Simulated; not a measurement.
Worked calculation: X-ray reflectivity of a thin film on silicon: critical angles, Parratt recursion, fringes and roughness. Computed by a small Python program that keeps every step. Command: `OMP_NUM_THREADS=1 python calculate.py 3120455 3120456 out.jsonl xrr walk`. One thread of a shared host (Intel(R) Xeon(R) Processor @ 2.30GHz), about 0.01 s of CPU time with the checks. Intermediate numbers are printed to about 6 digits and carried at full precision; extremes and crossings named in words are read from the listed rows.

n = 1 - delta + i beta; the classical electron radius is r_e = 2.8179403e-6 nm. Layer 0 is vacuum, 1 the film, 2 the substrate.

Inputs (values chosen for the exercise, modelled on HfO2 on silicon, copper K-alpha radiation): wavelength lambda = 0.15406 nm; film density rho = 9.18 g/cm^3; effective electrons per unit mass, film = 0.415 mol/g; beta/delta, film = 0.07; film thickness d = 5.65 nm; roughness of the surface sigma_1 = 0.41 nm; roughness of the interface sigma_2 = 0.15 nm; substrate density = 2.33 g/cm^3; effective electrons per unit mass, substrate = 0.507 mol/g; beta/delta, substrate = 0.023; grazing angle theta = 1.31 degrees.

Constants: N_A = 6.02214076e+23 1/mol.

## Optical constants

delta = r_e lambda^2 rho_e/(2 pi), rho_e = density x electrons per mass x N_A; critical angle sqrt(2 delta), q_c = 4 sqrt(pi r_e rho_e).

Constants:
```
layer      rho_e (1/nm^3)        delta         beta  critical angle (degrees)  q_c (1/nm)
film              2294.25  2.44216e-05  1.70951e-06                  0.400428    0.570061
substrate          711.40  7.57263e-06  1.74170e-07                  0.222977    0.317437
```

The film is denser in electrons than the substrate; X-rays tunnel through a film of a few nanometres, so the edge of total reflection moves to the value of the film only as it thickens.

## Critical angle of the film

The formulas are those given above.

critical angle of the film = 0.400428 degrees

## Reflectivity at one angle

k_j = (2 pi/lambda) sqrt(sin^2 theta - 2 delta_j + 2 i beta_j); r_ij = (k_i - k_j)/(k_i + k_j) x exp(-2 k_i k_j sigma^2) (Nevot-Croce); r = (r_01 + r_12 p)/(1 + r_01 r_12 p), p = exp(2 i k_1 d); R = |r|^2.

k_0, k_1, k_2 (1/nm): [0.932397, 0.887768+0.003203i, 0.918789+0.000315i]

1000 r_01 = 18.5592-1.3835i

1000 r_12 = -16.5491+1.5755i

p = -0.792168-0.550129i

reflectivity R = 0.00109986

q = 4 pi sin(theta)/lambda = 1.86479 1/nm

## Fringe period, contrast and decay

Far above the critical angle the period is d theta = lambda/(2 d), or 2 pi/d in q; the envelope runs between (|r_01| - |r_12 p|)^2 and (|r_01| + |r_12 p|)^2; contrast = 2 a b/(a^2 + b^2) with a = |r_01|, b = |r_12 p|; roughness factors on the amplitudes are about exp(-q^2 sigma^2/2).

period in theta = 0.781149 degrees

period in q = 1.11207 1/nm

contrast = 0.988988

roughness factor, surface = 0.746559

roughness factor, interface = 0.961634

## Thickness from the minima

Minima of R theta^4 are located on 6001 points over 7.5 periods, from 1.15 times the larger critical angle. With refraction, sin^2(theta_m) = 2 delta + m^2 (lambda/(2 d))^2, m integer or half-integer; the first six minima are used, and the first order is the one that minimises the largest residual of the least-squares line plus the distance of its intercept from 2 delta. Without refraction, d = lambda/(2 x mean step of sin theta).

Minima:
```
order m  theta (degrees)  sin^2 theta
1                0.88134   0.00023659
2                1.61562   0.00079491
3                2.37724   0.00172048
4                3.14765   0.00301502
5                3.92977   0.00469687
6                4.74900   0.00685432
```

d with refraction = 5.61082 nm

d without refraction = 5.71361 nm

Against d = 5.65 nm the errors are -0.69 % with and +1.13 % without refraction. The orders are integers, as r_01 and r_12 have opposite signs for a film denser than the substrate.

## Which roughness does what

R is averaged over one period above each angle (64 points); contrast = (max - min)/(max + min) of R theta^4 over that period. Cases: smooth; only sigma_1; only sigma_2; both.

Mean R and contrast:
```
theta (degrees)    R smooth  contrast   R, sigma_1  contrast, sigma_1  R, sigma_2  contrast, sigma_2      R, both  contrast, both
0.8              0.00132412  0.917924  9.92726e-04           0.952181  0.00130474           0.910748  9.72963e-04        0.946191
1.2              0.00060440  0.931806  4.17586e-04           0.999306  0.00058814           0.913551  4.01554e-04        0.999904
1.8              0.00014330  0.930345  7.25535e-05           0.887595  0.00013538           0.885683  6.48567e-05        0.933080
2.5              0.00004091  0.930984  1.52028e-05           0.580974  0.00003702           0.846077  1.14640e-05        0.701079
3.5              0.00001162  0.931477  3.69461e-06           0.271004  0.00000983           0.791100  1.97463e-06        0.418602
```

At 2.5 degrees sigma_1 alone multiplies the mean R by 0.37 and sigma_2 alone by 0.90; the contrast goes from 0.93 (smooth) to 0.58 and 0.85.

Checks made by the program: smooth bare substrate far above q_c against (q_c/2q)^4 (relative difference 1e-03).
